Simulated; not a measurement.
# From one set of inputs to another, one input at a time

Model: thermodynamics of metal silicides: hull, first phase, silicon consumed, nucleation and stability against SiO2. Computed by a small Python program. Command: `OMP_NUM_THREADS=1 python calculate.py 3028778 3028779 out.jsonl silphase ladder`. One thread of a shared host (Intel(R) Xeon(R) Processor @ 2.30GHz), about 0.01 s of CPU time with the checks.

Entropies of formation of the solids are neglected, so heats stand for free energies. Si fractions: M5Si3 0.3750, MSi 0.5000, MSi2 0.6667.

The inputs printed are set A. Inputs not listed in the table keep their values of set A, so the rows need not describe a real material.

Inputs (values chosen for the exercise, for a model metal): heat of formation of M5Si3 = -63.6 kJ/mol atoms; heat of formation of MSi = -69.6 kJ/mol atoms; heat of formation of MSi2 = -47.9 kJ/mol atoms; change of interface energy gamma = 0.37 J/m^2; temperature T = 625 K; dG of SiO2 at 900 K per mole of O2 = -750 kJ/mol; dG of the oxide of M at 900 K per mole of O2 = -785 kJ/mol.

Phases: M5Si3, MSi, MSi2.

volumes of the three phases per mole of M (cm^3/mol): [14.8, 17.9, 26.1]

Constants: e = 1.602176634e-19 C; k_B = 8.617333262e-05 eV/K.

Method. Where free silicon remains, MSi + Si -> MSi2 gains dH = 3 H(MSi2) - 2 H(MSi) per mole of M; per volume dG = |dH|/V(MSi2); r* = 2 gamma/dG, W* = 16 pi gamma^3/(3 dG^2). For comparison the same with MSi forming from the elements, 2 |H(MSi)|/V(MSi). Per mole of O2: M + SiO2 -> oxide of M + (1/b) M_a Si_b has dG = G(oxide of M) - G(SiO2) + ((a + b)/b) H for each silicide; without silicide the last term is absent.

Each row keeps all changes above it:
```
input moved                                             from     to  barrier W* (eV)  lowest dG (kJ/mol O2)  critical radius (nm)
set A                                                      -      -           178.20                -204.60                4.2920
heat of formation of M5Si3 (kJ/mol atoms)              -63.6  -72.4           178.20                -228.07                4.2920
heat of formation of MSi (kJ/mol atoms)                -69.6    -66            26.36                -228.07                1.6508
heat of formation of MSi2 (kJ/mol atoms)               -47.9  -47.3            36.82                -228.07                1.9509
change of interface energy gamma (J/m^2)                0.37   0.21             6.73                -228.07                1.1073
dG of the oxide of M at 900 K per mole of O2 (kJ/mol)   -785   -776             6.73                -219.07                1.1073
```

Barrier W* goes from 178 to 6.73, a factor 0.0378 in all. The largest single move comes from heat of formation of MSi (a factor 0.148), and heat of formation of MSi2 works against it (a factor 1.40). Lowest dG goes from -205 to -219, -14.5 in all. The largest single move comes from heat of formation of M5Si3 (-23.5), and dG of the oxide of M at 900 K per mole of O2 works against it (+9). Critical radius goes from 4.29 to 1.11, a factor 0.258 in all. The largest single move comes from heat of formation of MSi (a factor 0.385), and heat of formation of MSi2 works against it (a factor 1.18). The single moves hold for this order of the switches; the total does not depend on the order.

Extremes, crossings and ranges named in words are read from the listed rows.
